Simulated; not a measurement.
# Changing the starting radius r0

Model: diffusion-limited precipitation (Ham) of oxygen in silicon, with curvature and internal gettering. Computed by a small Python program. Command: `OMP_NUM_THREADS=1 python calculate.py 3029605 3029606 out.jsonl oxyprecip sweep`. One thread of a shared host (Intel(R) Xeon(R) Processor @ 2.30GHz), about 0.02 s of CPU time with the checks.

N equal spheres grow from a supersaturated solution; each draws the steady flux of an isolated sphere, and the matrix concentration C falls as they grow.

Inputs (values chosen for the exercise, modelled on interstitial oxygen and iron in Czochralski silicon):
```
quantity                                 value    unit
oxygen concentration C0                6.3e+17  1/cm^3
solubility prefactor                   7.6e+22  1/cm^3
solubility energy                         1.51      eV
diffusion prefactor                       0.13  cm^2/s
diffusion energy                          2.51      eV
oxygen density in the precipitate C_p  4.6e+22  1/cm^3
interface energy gamma                    0.25   J/m^2
precipitate density N                  4.1e+09  1/cm^3
temperature T                             1125       C
time t                                       3       h
```

Constants: k_B = 8.617333262e-05 eV/K; k_B = 1.380649e-23 J/K.

Method:
- C* and D are prefactor x exp(-energy/(k_B T)); S = C0/C*; capillary length l = 2 gamma/(C_p k_B T); critical radius r_c = l/ln S (strain ignored).
- Temperatures in kelvin are T(C) + 273.15.
- dr/dt = D (C - C* exp(l/r))/(C_p r), C = C0 - (4 pi/3) N C_p (r^3 - r0^3), integrated adaptively (tolerance 1e-10); oxygen precipitated = C0 - C, its share of the excess = (C0 - C)/(C0 - C*).

One run for each value:
```
starting radius r0 (nm)  radius r (nm)  oxygen precipitated (1/cm^3)  critical radius r_c (nm)
0.94                            42.121                    5.9035e+16                   0.67651
1.40                            42.141                    5.9121e+16                   0.67651
2.20                            42.181                    5.9282e+16                   0.67651
3.40                            42.262                    5.9599e+16                   0.67651
5.10                            42.423                    6.0212e+16                   0.67651
7.80                            42.799                    6.1558e+16                   0.67651
12.00                           43.674                    6.4444e+16                   0.67651
```

What does the table show, and why?

Over the rows, radius r (nm) rises from 42.1 to 43.7 (exponent d ln y / d ln x 0.0012 between the first rows and 0.047 between the last); oxygen precipitated (1/cm^3) rises from 5.90e16 to 6.44e16 (exponent d ln y / d ln x 0.0036 between the first rows and 0.11 between the last). Before depletion r^2 grows by nearly the same amount for every seed well above r_c, so the start matters only while r0 is comparable with r; seeds near r_c lag. Left out: 0.400, 0.610 (the particles are near or below the critical radius and dissolve).
